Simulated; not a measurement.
# Worked calculation: p-channel MOS with a buried SiGe layer: buried and surface channels

Computed by a small program: `OMP_NUM_THREADS=1 python calculate.py 2042002 2042003 out.jsonl`, one thread of a shared Intel Xeon 2.30GHz, about 0.03 s for the whole run. Printed values are rounded.

Gate, insulator, undoped silicon cap (tc), undoped SiGe layer (tw), n-type body with full ionisation. One permittivity for all semiconductor layers. u is the upward band bending at the top of the SiGe layer, where the buried holes p2 sit as a sheet; the surface holes p1 sit at the insulator. Each sheet is one two-dimensional band: p = D Vt ln(1 + exp(eta)), D = m m0 q/(pi hbar^2). E0 = Eg - Vt ln(Nc/Nd) is the height of the Fermi level above the valence edge in the neutral body. Cox = eps0 eox/tox.

Values chosen for this exercise; band and dielectric values close to those of silicon:
```
symbol,value,unit,meaning
T,300,K,temperature
Eg,1.14,eV,band gap
eps_r,11.9,,relative permittivity
Nc,2.78e19,cm^-3,conduction-band density of states at T
eox,3.9,,relative permittivity of the gate insulator (close to silicon dioxide)
tox,1.1,nm,insulator thickness
Nd,7.2e16,cm^-3,donor density of the body below the channel
Vfb,0.79,V,flat-band voltage
x,0.33,,germanium fraction of the buried layer
kv,0.75,eV,valence-band offset per unit of x
tc,2.1,nm,silicon cap thickness
tw,7.6,nm,thickness of the SiGe layer
m1,0.55,m0,density-of-states mass of holes at the surface
m2,0.31,m0,density-of-states mass of holes in the SiGe
u1,51,cm^2/(V s),hole mobility at the surface
u2,210,cm^2/(V s),hole mobility in the SiGe
Eq,0.06,eV,"quantisation energy, taken equal in both channels"
Vg,-0.43,V,gate voltage
```

Constants: q = 1.602176634e-19 C, kB = 1.380649e-23 J/K, hbar = 1.054571817e-34 J s, m0 = 9.1093837015e-31 kg, Vt = kB T/q, eps0 = 8.8541878128e-14 F/cm where lengths are in cm. Results are converted to the units shown.

Range of the model: Fixed quantisation energies and sheet charges are rough: real levels rise with the field, and thin caps let the two channels merge.

## Starting value

u = 0.85 V.

u at the start = 0.85 V

## Iteration 1: new u

Depletion below the SiGe: u - Vt = q Nd W^2/(2 eps0 eps_r) + q Nd W tw/(eps0 eps_r); N_dep = Nd W; eta2 = (u + kv x - Eq - E0)/Vt; us = u + q (N_dep + p2) tc/(eps0 eps_r); eta1 = (us - Eq - E0)/Vt; Vg = Vfb - us - q (N_dep + p1 + p2)/Cox. Newton step u(new) = u - (Vg(u) - Vg)/s, s = dVg/du by central differences over 1e-6 V.

W = 115.335 nm
N_dep = 8.30412e11 cm^-2
p2 = 7.09463e12 cm^-2
us = 1.10307 V
p1 = 1.37264e13 cm^-2
Vg(u) = -1.41810 V
s = -59.6754
u after iteration 1 = 0.833442 V

## Iteration 2: new u

As before.

W = 114.099 nm
N_dep = 8.21510e11 cm^-2
p2 = 5.29316e12 cm^-2
us = 1.02870 V
p1 = 2.45429e12 cm^-2
Vg(u) = -0.676037 V
s = -26.6516
u after iteration 2 = 0.824210 V

## Iteration 3: new u

As before.

W = 113.404 nm
N_dep = 8.16507e11 cm^-2
p2 = 4.38097e12 cm^-2
us = 0.990179 V
p1 = 6.48216e11 cm^-2
Vg(u) = -0.498529 V
s = -13.7786
u after iteration 3 = 0.819237 V

## Course of the iteration

Stop when the step is below 1e-10 V, or after 40 iterations.

Course of the iteration:
```
iteration  u before the step (V)  step (V)
1                           0.85   -0.0166
2                       0.833442  -9.23e-3
3                       0.824210  -4.97e-3
4                       0.819237  -7.61e-4
5                       0.818476  -1.18e-5
6                       0.818464  -2.67e-9
7                       0.818464   < 1e-14
```

Converged in 7 iterations.

## Hole sheets and mean mobility

converged u = 0.818464 V

Depletion below the SiGe: u - Vt = q Nd W^2/(2 eps0 eps_r) + q Nd W tw/(eps0 eps_r); N_dep = Nd W; eta2 = (u + kv x - Eq - E0)/Vt; us = u + q (N_dep + p2) tc/(eps0 eps_r); eta1 = (us - Eq - E0)/Vt; Vg = Vfb - us - q (N_dep + p1 + p2)/Cox. Share p2/(p1 + p2); mean mobility (u1 p1 + u2 p2)/(p1 + p2); field in the cap q (N_dep + p2)/(eps0 eps_r).

p2 = 3.85478e12 cm^-2
p1 = 2.78570e11 cm^-2
share in the SiGe = 93.2604 %
mean mobility = 199.284 cm^2/(V s)
field in the cap = 0.709840 MV/cm
drop across the cap = 0.149066 V

The drop across the cap is 0.602 of the offset kv x = 0.247 eV, so the surface is the shallower well for holes.
